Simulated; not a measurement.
Sublimation growth of silicon carbide: vapour species, transport through an inert gas, growth rate and heat balance: one step, computed by a small program.

One-dimensional transport from source to seed; both surfaces are in equilibrium with SiC and carbon. Silicon is in excess in the vapour, so the carbon flux sets the growth. Molar volume of SiC 12.47 cm^3/mol; masses 28.09, 68.18 and 52.11 g/mol for Si, Si2C and SiC2.

Problem. Transport and growth rate. log10(p_i/Pa) = A_i - B_i/T. D = D0 (T_m/273)^n (1e5/p) at the mean temperature T_m. Flux of species i: J_i = (p_source - p_seed)/(R_d + R_i), R_d = k_B T_m L/D, R_i = 2 sqrt(2 pi m_i k_B T_m)/alpha for the two surfaces. Growth rate = (J_Si2C + 2 J_SiC2) V_m/N_A. Excess silicon = (J_Si + 2 J_Si2C + J_SiC2)/(J_Si2C + 2 J_SiC2) - 1.

Inputs (values chosen for the exercise, of the order of those over SiC in contact with graphite):

| quantity | value | unit |
|---|---|---|
| A(Si) | 12.79 | - |
| B(Si) | 27450 | K |
| A(Si2C) | 14.89 | - |
| B(Si2C) | 34150 | K |
| A(SiC2) | 15.12 | - |
| B(SiC2) | 34030 | K |
| seed temperature T | 2420 | K |
| source less seed temperature | 28 | K |
| gap L | 3.1 | cm |
| inert gas pressure p | 6500 | Pa |
| diffusivity at 273 K and 1e5 Pa | 0.11 | cm^2/s |
| temperature exponent of D | 1.75 | - |
| sticking coefficient alpha | 0.99 | - |
| boule length | 2.3 | cm |

Constants: k_B = 1.380649e-23 J/K; u = 1.6605390666e-27 kg; N_A = 6.02214076e+23 1/mol.

Give: D; R_d/R_i for SiC2; fluxes; growth rate; excess silicon per SiC grown; time for the boule at this rate.

Solution.

D = 77.849 cm^2/s

R_d/R_i for SiC2 = 490.05

fluxes (1/(cm^2 s)): Si 7.2717e+15, Si2C 2.0149e+15, SiC2 3.8206e+15

growth rate = 0.0071981 mm/h

excess silicon per SiC grown = 0.56607

time for the boule at this rate = 3195.3 h

Diffusion through the gas limits the rate. These fluxes carry 0.57 silicon atoms per SiC beyond what growth needs; they must escape or react with the walls, and the source is left rich in carbon.
